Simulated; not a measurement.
From absorption edge back to donor density N_D: heavy doping: band filling, gap narrowing, band tails and the effective intrinsic density. Computed by a small Python program. Command: `OMP_NUM_THREADS=1 python calculate.py 3019486 3019487 out.jsonl gapnarrow inv`. One thread of a shared host (Intel(R) Xeon(R) Processor @ 2.30GHz), about 0.09 s of CPU time with the checks.

An n-type crystal above its Mott density, with all dopants ionised: n = N_D - N_A, ionised centres N_I = N_D + N_A. Valleys are taken as spherical with mass m_e.

Inputs (values chosen for the exercise, modelled on InP):
```
quantity                     value  unit
gap E_g                       1.38    eV
electron mass m_e           0.0785   m_0
valleys M_c                      1     -
hole mass m_h                0.608   m_0
dielectric constant eps       12.9     -
compensation ratio N_A/N_D     0.1     -
temperature T                  150     K
```

Conduction band: non-parabolic (Kane).

Constants: a_0 = 0.529177210903 angstrom; Ry = 13.605693123 eV; k_B = 8.617333262e-05 eV/K; hbar^2/(2 m_0) = 3.80998212 eV angstrom^2; e = 1.602176634e-19 C; eps_0 = 8.8541878128e-12 F/m; e^2/(4 pi eps_0) = 14.39964548 eV angstrom.

Method:
- n = N_D (1 - ratio); Ry* = Ry m_e/eps^2, a* = a_0 eps/m_e; r_s = (3/(4 pi n))^(1/3)/a*; k_F = (3 pi^2 n/M_c)^(1/3); Mott density (0.26/a*)^3.
- n = M_c (1/(2 pi^2)) (m_e/(hbar^2/2m_0))^(3/2) int sqrt(E (1 + aE)) (1 + 2 aE) f dE with a = (1 - m_e)^2/E_g, f = 1/(1 + exp((E - E_F)/k_B T)); trapezoid rule in t = sqrt(E/k_B T), step 0.02 up to 12; E_F by bisection from the band edge.
- At T = 0, E_F (1 + a E_F) = (hbar^2/2m_0) k_F^2/m_e; dn/dE_F uses f (1 - f)/k_B T in place of f.
- Screening: q^2 = (e/(eps eps_0)) dn/dE_F. Exchange lowers the conduction band by (1/pi) k_F e^2/(4 pi eps_0 eps) (T = 0 Hartree-Fock at k_F, taken as a rigid shift). Screening raises the valence band by (q/2) e^2/(4 pi eps_0 eps) (static Coulomb hole). The narrowing is the sum; electron correlation and carrier-ion shifts are left out. Root-mean-square potential of randomly placed ions: V_rms = (e^2/(4 pi eps_0 eps)) sqrt(2 pi N_I/q).
- Absorption edge of a direct gap, from the valence band at k_F (T = 0 value) to the Fermi level: E_g - narrowing + E_F + (hbar^2/2m_0) k_F^2/m_h, k_F = (3 pi^2 n)^(1/3); the shift is the edge less E_g. n p/n_i^2 = exp(narrowing/k_B T) x (n/N) exp(-E_F/k_B T), N being the limit of n exp(-E_F/k_B T) far below the edge (taken at E_F = -12 k_B T); apparent narrowing = k_B T ln(n p/n_i^2).

Problem. A run gave the result below. Find the donor density N_D, known to lie between 1.1e+18 and 2.2e+18 cm^-3.

absorption edge = 1.411226 eV

Solution.

Each step takes the trial c = (a f_b - b f_a)/(f_b - f_a), f being the result less the target and a, b, c the logarithms of the listed values; c replaces end b, the old b replaces a if the sign of f changed, and otherwise f_a is halved.

Scan of the range:
```
donor density N_D (cm^-3)  absorption edge (eV)
1.10e+18                                1.40436
1.23e+18                                1.40775
1.39e+18                                1.41174
1.56e+18                                1.41579
1.75e+18                                1.42012
1.96e+18                                1.42472
2.20e+18                                1.42975
```

False position (Illinois rule, in the logarithm of the input) inside the bracket:
```
step        end a        end b        trial  absorption edge (eV)
1     1.23000e+18  1.39000e+18  1.36832e+18               1.41121
2     1.39000e+18  1.36832e+18  1.36901e+18               1.41123
3     1.39000e+18  1.36901e+18  1.36902e+18               1.41123
4     1.36901e+18  1.36902e+18  1.36902e+18               1.41123
```

Absorption edge rises at every point of a 13-point scan of the range (every second point is shown), so one value fits; it is bracketed by 1.23e18 and 1.39e18. Answer: donor density N_D = 1.369e18 cm^-3.

Caution: the screening length is well below a*, where static Thomas-Fermi screening overstates the Coulomb hole.
